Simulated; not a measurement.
Low-temperature mobility of a two-dimensional electron gas with static screening: one step, computed by a small program. Command: `OMP_NUM_THREADS=1 python calculate.py 3023269 3023270 out.jsonl twodeg walk`. One thread of a shared host (Intel(R) Xeon(R) Processor @ 2.30GHz), about 0.01 s of CPU time with the checks.

One subband is filled, the gas is degenerate and scatters at the Fermi circle; one permittivity serves on both sides of the interface. All formulas are in SI units, masses times m_0. Piezoelectric and polar phonons are left out, and n_s is taken as set by a gate, independent of N_i.

Problem. Acoustic phonons. Unscreened deformation potential in equipartition: 1/tau = m D_A^2 k_B T I/(rho v_l^2 hbar^3), I = int |psi|^4 dz = 3 b/16 for the Fang-Howard function (used for both wave-function options); mu = e tau/m. Bloch-Grueneisen temperature T_BG = 2 hbar v_l k_F/k_B.

Inputs (values chosen for the exercise, modelled on a ZnO heterojunction):
```
quantity                   value    unit
in-plane mass m            0.309     m_0
density rho                 5610  kg/m^3
sound velocity v_l          6450     m/s
deformation potential D_A    7.5      eV
temperature T                 40       K
```

Wave function: Fang-Howard. Roughness spectrum: Gaussian.

b = 0.8560882 1/nm

k_F = 0.3170662 1/nm

Constants: e = 1.602176634e-19 C; hbar = 1.054571817e-34 J s; m_0 = 9.1093837015e-31 kg; k_B = 1.380649e-23 J/K.

Give: acoustic mobility; T_BG.

Solution.

acoustic mobility = 43243 cm^2/(V s)

T_BG = 31.242 K

Caution: k_B T exceeds a quarter of E_F, so scattering at the Fermi circle alone and zero-temperature screening are rough. Caution: T is not well above T_BG, where phonon scattering freezes out faster than equipartition says; the acoustic mobility is a lower bound.
